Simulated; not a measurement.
Worked calculation: band-to-band tunnelling and avalanche in a reverse-biased abrupt junction. Computed by a small Python program that keeps every step. Command: `OMP_NUM_THREADS=1 python calculate.py 3017365 3017366 out.jsonl zener walk`. One thread of a shared host (Intel(R) Xeon(R) Processor @ 2.30GHz), about 0.01 s of CPU time with the checks. Intermediate numbers are printed to about 5 digits and carried at full precision; extremes and crossings named in words are read from the listed rows.

Direct Kane tunnelling in the local field (for indirect gaps the mass is an effective fit) and one ionisation coefficient for both carriers. N is the doping of the light side, or N_A N_D/(N_A + N_D) for the symmetric junction; the built-in voltage is taken as E_g/e.

Inputs (values chosen for the exercise, modelled on GaAs):

| quantity | value | unit |
|---|---|---|
| band gap at 300 K, E_g | 1.4 | eV |
| gap narrowing with temperature, -dE_g/dT | 0.42 | meV/K |
| reduced tunnelling mass m_r | 0.059 | m_0 |
| permittivity eps | 12.9 | - |
| ionisation prefactor a | 3.3e+06 | 1/cm |
| ionisation field at 300 K, b | 2.04e+06 | V/cm |
| relative rise of b with temperature | 5.9 | 1e-4/K |
| effective doping N | 2.9e+18 | 1/cm^3 |
| reverse bias V_R | 1.4 | V |
| current density that defines tunnel breakdown, J_0 | 0.1 | A/cm^2 |
| temperature T | 400 | K |

Junction: symmetric.

Constants: eps_0 = 8.8541878128e-12 F/m; e = 1.602176634e-19 C; m_0 = 9.1093837015e-31 kg; hbar = 1.054571817e-34 J s.

## Junction at the given bias

E_g(T) = E_g - (T - 300 K)(-dE_g/dT); b(T) = b [1 + (rise)(T - 300 K)]; w = sqrt(2 eps eps_0 (V_R + E_g/e)/(e N)); F_m = 2 (V_R + E_g/e)/w; the field falls linearly from F_m to 0 on both sides.

E_g(T) = 1.358 eV

depletion width w = 36.824 nm

peak field F_m = 1.4979 MV/cm

shortest tunnelling distance E_g/(e F_m) = 9.0657 nm

## Kane coefficients and peak generation rate

Kane: G(F) = A F^2 exp(-B/F), A = e^2 sqrt(m_r)/(18 pi hbar^2 sqrt(E_g)), B = pi sqrt(m_r) E_g^(3/2)/(2 e hbar), SI units; J = e int G dx x V_R/(V_R + E_g/e), the last factor making J vanish at zero bias; int G dx = (w/F_m) int_0^F_m G dF by 64 Gauss-Legendre points.

A = 2.0287e+20 1/(cm s V^2)

B = 21.874 MV/cm

B/F_m = 14.602

G(F_m) = 2.0725e+26 1/(cm^3 s)

## Tunnel current and multiplication

Avalanche: I = (w/F_m) int_0^F_m a exp(-b/F) dF by 64 Gauss-Legendre points, M = 1/(1 - I), breakdown at I = 1.

tunnel current density = 3.3726 A/cm^2

ionisation integral I = 0.96166

The estimate e G(F_m) w (F_m/B) V_R/(V_R + E_g/e), which keeps only the region near the peak, gives 4.25 A/cm^2.

## Which breakdown comes first?

V_Z solves J = J_0 and V_A solves I = 1; the lower one is the breakdown voltage; temperature coefficients by a central difference of +/- 10 K.

tunnel breakdown V_Z = 0.65766 V

avalanche breakdown V_A = 1.4734 V

breakdown voltage = 0.65766 V

dV_Z/dT = -1.0453 mV/K

dV_A/dT = 2.5112 mV/K

Tunnelling comes first, at 0.5 E_g/e. V_Z falls on heating because the gap shrinks, and V_A rises because carriers lose more energy to phonons. Caution: V_A is below about 5 E_g/e, where the local law understates it, since it ignores the distance a carrier needs to reach the ionisation energy.

## Against the doping

The formulas are those given above.

Breakdown:

| N (1/cm^3) | V_Z (V) | V_A (V) | F_m at breakdown (MV/cm) | first |
|---|---|---|---|---|
| 5.80e+16 | 6.3739e+01 | 18.999 | 0.5755 | avalanche |
| 1.40e+17 | 2.7667e+01 | 10.515 | 0.6829 | avalanche |
| 3.50e+17 | 1.1246e+01 | 5.757 | 0.8358 | avalanche |
| 8.70e+17 | 4.2089e+00 | 3.186 | 1.0532 | avalanche |
| 1.70e+18 | 1.7497e+00 | 2.069 | 1.2174 | tunnelling |
| 2.90e+18 | 6.5766e-01 | 1.473 | 1.2806 | tunnelling |
| 5.80e+18 | 3.7633e-02 | 0.973 | 1.5070 | tunnelling |

The mechanism changes between 8.70e17 and 1.70e18 per cm^3. Across the table V_Z + E_g/e scales as N^-0.83 and V_A as N^-0.65: tunnelling needs a nearly fixed field, while avalanche in a thinner layer needs a higher one. Rows with V_Z below E_g/e understate it, since the local Kane formula overestimates the current there. Rows with V_A below about 5 E_g/e understate it, since the local law ignores the distance a carrier needs to reach the ionisation energy.

Checks made by the program: field integral against adaptive quadrature in x (relative difference 4e-10).
